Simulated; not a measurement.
Sheet resistance and Hall data of a diffused or implanted layer. From one set of inputs to another, one input at a time. Computed by a small Python program. Command: `OMP_NUM_THREADS=1 python calculate.py 3017828 3017829 out.jsonl layer ladder`. One thread of a shared host (Intel(R) Xeon(R) Processor @ 2.30GHz), about 0.02 s of CPU time with the checks.

Carriers are taken equal to the net active doping down to the junction (full ionisation, which deep dopants in wide-gap hosts do not reach; no spill-over, no depletion), and the Hall factor is 1.

The inputs printed are set A. Set A is modelled on silicon in GaN; the values taken over come from a set modelled on boron in silicon. Inputs not listed in the table keep their values of set A, so the rows need not describe a real material.

Inputs (values chosen for the exercise, modelled on silicon in GaN): mu_min = 54.1 cm^2/(V s); mu_max = 1000 cm^2/(V s); N_ref = 2.1e+17 1/cm^3; exponent alpha = 0.98; peak concentration N_0 = 3.1e+18 1/cm^3; length scale l = 770 nm; background doping N_B (opposite type) = 2.4e+16 1/cm^3; projected range R_p = 2200 nm.

Profile: buried Gaussian (implant). Activation: complete.

Constants: e = 1.602176634e-19 C.

Method:
- N(x) = N_0 exp(-(x - R_p)^2/(2 l^2)) for x > 0, dose N_0 l sqrt(pi/2) erfc(-R_p/(l sqrt 2)), junction x_j = R_p + l sqrt(2 ln(N_0/N_B)); the layer starts at x_0 = max(0, 2 R_p - x_j).
- Mobility mu = mu_min + (mu_max - mu_min)/(1 + (N_t/N_ref)^alpha), N_t = active doping + N_B; carriers n = active doping - N_B, all dopants active.
- Integrals from x_0 (0 unless stated) to x_j by the midpoint rule on 400 even intervals: 1/R_s = e int n mu dx; sheet density n_s = int n dx; Hall sheet density (int n mu dx)^2/int n mu^2 dx; Hall mobility int n mu^2 dx/int n mu dx.
- Mean conductivity 1/(R_s x_j); mean mobility 1/(e n_s R_s).

Each row keeps all changes above it:
```
input moved                                        from       to  Hall mobility (cm^2/(V s))  junction depth x_j (nm)  Hall sheet density (1/cm^2)
set A                                                 -        -                      201.73                   4600.9                   4.6867e+14
projected range R_p (nm)                           2200      350                      185.49                   2750.9                   3.2196e+14
peak concentration N_0 (1/cm^3)                 3.1e+18  1.6e+20                       59.69                   3581.2                   2.0002e+16
mu_max (cm^2/(V s))                                1000      479                       56.03                   3581.2                   2.0658e+16
background doping N_B (opposite type) (1/cm^3)  2.4e+16  4.6e+14                       56.26                   4239.8                   2.0597e+16
mu_min (cm^2/(V s))                                54.1     43.1                       45.51                   4239.8                   2.0438e+16
N_ref (1/cm^3)                                  2.1e+17  2.3e+17                       45.73                   4239.8                   2.0399e+16
length scale l (nm)                                 770      100                       45.96                    855.2                   3.9251e+15
```

Which inputs carry the difference?

Hall mobility goes from 202 to 46.0, a factor 0.228 in all. The largest single move comes from peak concentration N_0 (a factor 0.322). Junction depth x_j goes from 4600 to 855, a factor 0.186 in all. The largest single move comes from length scale l (a factor 0.202), and peak concentration N_0 works against it (a factor 1.30). Hall sheet density goes from 4.69e14 to 3.93e15, a factor 8.37 in all. The largest single move comes from peak concentration N_0 (a factor 62.1), and length scale l works against it (a factor 0.192). The single moves hold for this order of the switches; the total does not depend on the order.

Extremes, crossings and ranges named in words are read from the listed rows.
